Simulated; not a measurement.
A single thermoelectric leg as a cooler, constant properties: two steps of the calculation.

One leg between Th and Tc = Th - dT, with R = (l/sg + 2 rc)/A and K = ka A/l. Half of the Joule heat, contacts included, reaches each end.

Parameters, values chosen for the exercise: size of the Seebeck coefficient S = 195 uV/K; electrical conductivity sg = 700 S/cm; thermal conductivity ka = 2.69 W/(m K); leg length l = 1.6 mm; leg area A = 1.4 mm^2; hot-side temperature Th = 325 K; resistivity of each of the two contacts rc = 8e-6 ohm cm^2; temperature difference dT = 18 K.

Problem 1. Resistance, conductance and the largest temperature difference. Z = S^2/(R K); the lowest cold side is Tc,min = (sqrt(1 + 2 Z Th) - 1)/Z, so dT,max = Z Tc,min^2/2.

Give: R; K; Z; Z Th; dT,max.

Solution 1.

R = 17.47 mohm
K = 2.354 mW/K
Z = 0.9248 x 1e-3 1/K
Z Th = 0.3005
dT,max = 38.07 K

Problem 2. The two working points. Qc = S Tc I - I^2 R/2 - K dT, power W = S dT I + I^2 R, COP = Qc/W. Qc is largest at I_q = S Tc/R, and COP at I_c = S dT/(R (Mz - 1)), Mz = sqrt(1 + Z (Th + Tc)/2), where COP = (Tc/dT)(Mz - Th/Tc)/(Mz + 1).

Wanted: I_q; Qc at I_q; COP at I_q; I_c; Qc at I_c; COP at I_c.

Solution 2.

I_q = 3.427 A
Qc at I_q = 60.21 mW
COP at I_q = 0.2772
I_c = 1.469 A
Qc at I_c = 26.73 mW
COP at I_c = 0.6236

The best COP is 3.66 % of the Carnot value Tc/dT, and it costs 55.6 % of the largest cooling power.

Computed by a small program: `OMP_NUM_THREADS=1 python calculate.py 2800021 2800022 out.jsonl`, one thread of a shared Intel Xeon 2.30GHz, about 0.01 s for the whole run.
